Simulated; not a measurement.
Inside a calculation. Model: speciation in dilute and buffered hydrofluoric acid, oxide etch rate and bath loading. Computed by a small Python program that keeps every step. Command: `OMP_NUM_THREADS=1 python calculate.py 3120941 3120942 out.jsonl hfetch walk`. One thread of a shared host (Intel(R) Xeon(R) Processor @ 2.30GHz), about 0.01 s of CPU time with the checks. Intermediate numbers are printed to about 6 digits and carried at full precision; extremes and crossings named in words are read from the listed rows.

Concentrations stand for activities, NH4+ and Cl- are spectators, and water ionisation is neglected. H, F and HF2 denote the ions H+, F- and HF2-. The base temperature is 298 K.

Inputs (values chosen for the exercise, of the order of those for thermal oxide at room temperature):
```
quantity,value,unit
HF added,1.4,mol/L
NH4F added,3.6,mol/L
HCl added,0,mol/L
K1 = [H][F]/[HF],0.000705,mol/L
K2 = [HF2]/([HF][F]),3.53,L/mol
K3 = [H2F2]/[HF]^2,2.72,L/mol
rate constant of neutral HF k_a,15,nm L/(min mol)
rate constant of HF2 k_b,45,nm L/(min mol)
activation energy,0.44,eV
temperature error,0.79,K
oxide removed per wafer,4.5,nm
wafer diameter,30,cm
bath volume,40,L
wafers processed,2000,-
```

Constants: k_B = 8.617333262e-05 eV/K.

## One trial

Fluoride balance: [HF] + [F] + 2 [HF2] + 2 [H2F2] = HF added + NH4F added. Acid balance: [H] + [HF] + [HF2] + 2 [H2F2] = HF added + HCl added. For a trial [H], [HF] = [H][F]/K1, and the fluoride balance is a quadratic in [F]. Take pH = 3. The residual is the left side of the acid balance less the right.

[F] = 0.434125 mol/L

[HF] = 0.615781 mol/L

[HF2] = 0.943661 mol/L

[H2F2] = 1.03139 mol/L

residual = 2.22321 mol/L

The residual is positive: the trial holds too much acid, so the pH lies above 3.

## Bisection in pH

Ten halvings of the interval from -1 to 7; a positive residual moves the lower end up.

Steps:
```
step,low,high,trial pH,residual (mol/L)
1,-1.00000,7.000000,3.00000,2.22321e+00
2,3.00000,7.000000,5.00000,-6.77707e-01
3,3.00000,5.000000,4.00000,5.36417e-01
4,4.00000,5.000000,4.50000,-1.15844e-01
5,4.00000,4.500000,4.25000,1.99782e-01
6,4.25000,4.500000,4.37500,3.96544e-02
7,4.37500,4.500000,4.43750,-3.86725e-02
8,4.37500,4.437500,4.40625,3.48226e-04
9,4.40625,4.437500,4.42188,-1.91979e-02
10,4.40625,4.421875,4.41406,-9.43377e-03
```

## Equilibrium

The root is refined to 1e-13 in pH = -log10 [H].

pH = 4.40653

[F] = 2.43539 mol/L

[HF] = 0.135473 mol/L

[HF2] = 1.16465 mol/L

[H2F2] = 0.0499197 mol/L

The largest share of the fluorine, 49 %, is in F-. Caution: at ionic strengths above about 0.5 mol/L activities differ much from concentrations, so pH and rates are only indicative.

## Etch rate

Rate = k_a ([HF] + 2 [H2F2]) + k_b [HF2], an empirical two-term form. Time = oxide/rate; a temperature error changes the rate by exp((E_a/k_B)(1/298 - 1/(298 + error))) - 1.

etch rate = 55.9389 nm/min

share of HF2 in the rate = 93.6901 %

etch time = 4.82670 s

rate change from the temperature error = 4.63446 %

## Trading HF for NH4F at fixed fluoride

Total fluoride is held at HF + NH4F added, without HCl; x is the share added as HF.

Against x:
```
x,pH,[F] (mol/L),[HF] (mol/L),[HF2] (mol/L),rate (nm/min)
0.05,5.63960,4.51587e+00,0.014688,0.23414,10.7741
0.15,4.97227,3.56984e+00,0.053975,0.68017,31.6548
0.30,4.32746,2.27780e+00,0.152008,1.22224,59.1666
0.40,3.95496,1.59214e+00,0.250516,1.40797,72.2374
0.50,3.62731,1.09196e+00,0.365350,1.40828,79.7449
0.60,3.33957,7.41349e-01,0.481133,1.25911,82.7664
0.75,2.92802,3.83233e-01,0.641587,0.86795,82.2707
0.90,2.38420,1.33837e-01,0.783775,0.37029,78.5468
1.00,1.30443,1.22619e-02,0.862855,0.03735,75.3763
```

[HF2] is largest at x = 0.5 and the rate at x = 0.6 among these rows; HF2 needs both HF and F. At its best the mixture etches 1.10 times as fast as HF alone.

## Bath loading

Loading: SiO2 + 6 HF -> 2 H + SiF6(2-) + 2 H2O. With y mol/L of oxide dissolved, 6 y of fluoride is bound and 4 y of acid is used up: the balances use fluoride - 6 y and acid - 4 y. y = wafers x area x thickness x 0.03745 mol/cm^3/volume, one face of each wafer.

oxide dissolved y = 0.595617 mmol/L

pH after loading = 4.40741

rate after loading = 55.8495 nm/min

change of the rate = -0.159706 %

Checks made by the program: charge balance [H] + [NH4] = [F] + [HF2] + [Cl] (relative difference below 1e-10).
